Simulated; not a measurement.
Bond-orbital model of a tetrahedral semiconductor (Harrison's universal couplings): sweeps and comparisons. A value that a table varies takes the place of the one given here.

Hybrid level eh = (es + 3 ep)/4; metallic energy V1 = (ep - es)/4 for each atom; covalent energy V2 = 3.22 hbar^2/(m d^2); polar energy V3 = (ehc - eha)/2; hbar^2/m = 2c, c = hbar^2/2m0. Polarity ap = V3/sqrt(V2^2 + V3^2), covalency ac = V2/sqrt(V2^2 + V3^2). p-p coupling at Gamma Exx = (4/3)(2.22 - 2 x 0.63) hbar^2/(m d^2) = 1.28 hbar^2/(m d^2), s-s coupling Ess = 4 x 1.32 hbar^2/(m d^2).

Constants: hbar^2/2m0 = 3.80998211 eV angstrom^2; e^2/(4 pi eps0) = 14.39964547 eV angstrom.

Values chosen for the exercise (near tabulated values for Si; the model gives trends, and its gaps can be far from the real ones; shifted at random, so the results belong to these values and not to a real crystal):
- esc = -14.81 eV (s level, cation)
- epc = -7.5 eV (p level, cation)
- esa = -14.81 eV (s level, anion)
- epa = -7.5 eV (p level, anion)
- d = 2.34 angstrom (bond length)
- Z = 4 (valence electrons of the anion)

## Polarity, charge and susceptibility across compounds

Compounds, values chosen for the exercise (eV, angstrom):
```
name             esc     epc     esa     epa     d  Z
GaP-like      -11.68   -5.62  -19.05   -9.57  2.37  5
CdTe-like      -7.26   -4.05  -19.03   -9.63  2.82  6
AlAs-like     -10.86   -5.64  -18.72    -9.1  2.45  5
Ge-like       -15.25   -7.24  -15.25   -7.24  2.43  4
ZnSe-like      -8.03   -4.02   -23.1  -10.75  2.45  6
diamond-like  -19.48  -11.19  -19.48  -11.19  1.54  4
```

Z* = 4 ap - (Z - 4). Bond-orbital susceptibility: eps = 1 + gamma^2 pi N e^2 d^2 V2^2/(3 (V2^2 + V3^2)^(3/2)) with N = 8 electrons per cell of volume 16 d^3/(3 sqrt3), e^2 = e^2/(4 pi eps0) and gamma = 1 (no scale factor, so all values come out low).

Series:
```
name          V2 (eV)  V3 (eV)     ap     Z*   eps
GaP-like        4.368    2.402  0.482  0.928  3.55
CdTe-like       3.085    3.564  0.756  1.024  2.26
AlAs-like       4.088    2.280  0.487  0.948  3.61
Ge-like         4.155    0.000  0.000  0.000  4.88
ZnSe-like       4.088    4.407  0.733  0.933  2.23
diamond-like   10.346    0.000  0.000  0.000  3.46
```

The most polar is CdTe-like (ap = 0.76) and the least Ge-like and diamond-like. eps - 1 goes as ac^3/(d V2), that is as d ac^3: the largest value, 4.88, is that of Ge-like and the smallest that of ZnSe-like; long and covalent bonds polarise most; the scale factor, held fixed here, grows down the periodic table and changes the order of real crystals. Short bonds raise V2 as 1/d^2 and so lower the polarity for a given V3.

## Natural valence-band line-up

Ev is the lower root of [[epa, 1.28 u], [1.28 u, epc]], u = hbar^2/(m d^2). Without interface dipole the offset is the difference of Ev. With the dipole taken as complete, the mean hybrid levels (ehc + eha)/2 line up instead, so Ev less that mean is compared. Offsets are against the first row.

Line-up (eV):
```
name               Ev  mean hybrid  offset, natural  offset, hybrids aligned
GaP-like      -10.225       -9.537            0.000                    0.000
CdTe-like      -9.888       -8.416            0.337                   -0.784
AlAs-like      -9.743       -9.225            0.481                    0.169
Ge-like        -8.892       -9.242            1.333                    1.038
ZnSe-like     -11.122       -9.430           -0.897                   -1.004
diamond-like  -15.303      -13.262           -5.078                   -1.353
```

On the natural scale Ge-like has the highest valence band and diamond-like the lowest, 6.41 eV apart; Ev is the anion p level pushed down by the p-p coupling, most for short and weakly polar bonds; cation d levels, left out, change the order of some real compounds. Aligning the hybrids changes the offsets by up to 3.72 eV (diamond-like) and reverses the sign for CdTe-like.

## Bond length

d is scaled; levels stay. E0 is the s-like conduction level less Ev at Gamma (Ess = 5.28 u, Exx = 1.28 u); Z* = 4 ap - (Z - 4).

Against d:
```
d/d0  V2 (eV)      ap     Z*  Ev (eV)  E0 (eV)
0.94    5.071  0.0000  0.000   -9.516    3.022
0.96    4.862  0.0000  0.000   -9.433    2.596
0.98    4.666  0.0000  0.000   -9.355    2.195
0.99    4.572  0.0000  0.000   -9.317    2.004
1.00    4.481  0.0000  0.000   -9.281    1.819
1.01    4.393  0.0000  0.000   -9.246    1.639
1.02    4.307  0.0000  0.000   -9.212    1.465
1.04    4.143  0.0000  0.000   -9.147    1.130
```

Compression raises V2 and E0: dE0/d ln(volume) = -6.09 eV, of which the valence band gives -1.19. The bond stays non-polar.

## What each value does

The bond-antibond splitting is 2 sqrt(V2^2 + V3^2). E0 is the upper root of [[esa, 5.28 u], [5.28 u, esc]] less the lower root of [[epa, 1.28 u], [1.28 u, epc]], u = hbar^2/(m d^2). Each row changes one parameter from the base and keeps the others.

Results:
```
case                    ap  bond-antibond splitting (eV)  Ev (eV)  E0 (eV)
base                0.0000                         8.962   -9.281    1.819
esc = -14.31 eV     0.0139                         8.963   -9.281    2.073
epc = -7 eV         0.0418                         8.970   -9.049    1.586
esa = -14.31 eV    -0.0139                         8.963   -9.281    2.073
epa = -7 eV        -0.0418                         8.970   -9.049    1.586
d = 2.39 angstrom   0.0000                         8.591   -9.208    1.441
```

The largest shifts from the base row, up to three for each result and ties (the steps differ in size, so this ranks the rows, not the parameters). ap: epc +0.0418, epa -0.0418, esc +0.0139, esa -0.0139; unchanged at the printed digits by d. bond-antibond splitting (eV): d -0.371, epc +0.008, epa +0.008. Ev (eV): epc +0.233, epa +0.233, d +0.074; unchanged at the printed digits by esc and esa. E0 (eV): d -0.378, esc +0.254, esa +0.254.

(a small program, `OMP_NUM_THREADS=1 python calculate.py 1481838 1481839 out.jsonl`, Intel(R) Xeon(R) Processor @ 2.30GHz, 1 thread, shared host, about 0.01 s.)
